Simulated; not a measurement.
Sublimation growth of silicon carbide: vapour species, transport through an inert gas, growth rate and heat balance: one step, computed by a small program.

One-dimensional transport from source to seed; both surfaces are in equilibrium with SiC and carbon. Silicon is in excess in the vapour, so the carbon flux sets the growth. Molar volume of SiC 12.47 cm^3/mol; masses 28.09, 68.18 and 52.11 g/mol for Si, Si2C and SiC2.

Task: Vapour at seed and source. log10(p_i/Pa) = A_i - B_i/T. Si/C = (p_Si + 2 p_Si2C + p_SiC2)/(p_Si2C + 2 p_SiC2); the carbon carried is p_Si2C + 2 p_SiC2.

Inputs (values chosen for the exercise, of the order of those over SiC in contact with graphite): A(Si) = 12.83; B(Si) = 27550 K; A(Si2C) = 14.85; B(Si2C) = 34250 K; A(SiC2) = 15.12; B(SiC2) = 34050 K; seed temperature T = 2480 K; source less seed temperature = 83 K; inert gas pressure p = 630 Pa.

Give: pressures at the seed; pressures at the source; Si/C in the vapour at the seed; total at the source; ratio of carbon carried, source over seed.

Result:

pressures at the seed (Pa): Si 52.617, Si2C 10.953, SiC2 24.556

pressures at the source (Pa): Si 120.47, Si2C 30.67, SiC2 68.36

Si/C in the vapour at the seed = 1.6495

total at the source = 219.50 Pa

ratio of carbon carried, source over seed = 2.7868

Si is the main species at the seed. Caution: the vapour is not dilute in the inert gas, so convective (Stefan) flow, left out here, raises the flux.
